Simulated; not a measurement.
Changing the temperature T: diffusion-limited precipitation (Ham) of oxygen in silicon, with curvature and internal gettering. Computed by a small Python program. Command: `OMP_NUM_THREADS=1 python calculate.py 3020687 3020688 out.jsonl oxyprecip sweep`. One thread of a shared host (Intel(R) Xeon(R) Processor @ 2.30GHz), about 0.05 s of CPU time with the checks.

N equal spheres grow from a supersaturated solution; each draws the steady flux of an isolated sphere, and the matrix concentration C falls as they grow.

Inputs (values chosen for the exercise, modelled on interstitial oxygen and iron in Czochralski silicon):
```
quantity,value,unit
oxygen concentration C0,9.9e+17,1/cm^3
solubility prefactor,1e+23,1/cm^3
solubility energy,1.51,eV
diffusion prefactor,0.15,cm^2/s
diffusion energy,2.53,eV
oxygen density in the precipitate C_p,4.6e+22,1/cm^3
interface energy gamma,0.52,J/m^2
precipitate density N,2.7e+11,1/cm^3
starting radius r0,1.2,nm
time t,1.7,h
```

Constants: k_B = 8.617333262e-05 eV/K; k_B = 1.380649e-23 J/K.

Method:
- C* and D are prefactor x exp(-energy/(k_B T)); S = C0/C*; capillary length l = 2 gamma/(C_p k_B T); critical radius r_c = l/ln S (strain ignored).
- Temperatures in kelvin are T(C) + 273.15.
- dr/dt = D (C - C* exp(l/r))/(C_p r), C = C0 - (4 pi/3) N C_p (r^3 - r0^3), integrated adaptively (tolerance 1e-10); oxygen precipitated = C0 - C, its share of the excess = (C0 - C)/(C0 - C*).

One run for each value:
```
temperature T (C),oxygen precipitated (1/cm^3),radius r (nm),supersaturation S,critical radius r_c (nm)
700,3.0571e+13,1.323,654.14,0.25955
750,1.5227e+14,1.670,271.34,0.28563
800,7.7856e+14,2.556,122.17,0.31754
850,4.0297e+15,4.294,59.06,0.35748
900,1.9405e+16,7.209,30.37,0.40891
950,8.0575e+16,11.574,16.49,0.47763
1000,2.6086e+17,17.118,9.40,0.57410
1050,5.4872e+17,21.932,5.59,0.71942
1100,6.5477e+17,23.262,3.45,0.96323
```

What does the table show, and why?

Over the rows, oxygen precipitated (1/cm^3) rises from 3.06e13 to 6.55e17; radius r (nm) rises from 1.32 to 23.3; supersaturation S falls from 654 to 3.45. Diffusion speeds up with T while the supersaturation shrinks. Left out: 1150, 1200 (the particles are near or below the critical radius and dissolve).

Caution (rows 700, 750, 800): a critical radius of a few angstrom is a cluster of a few atoms, where a continuum interface energy is only a guide.
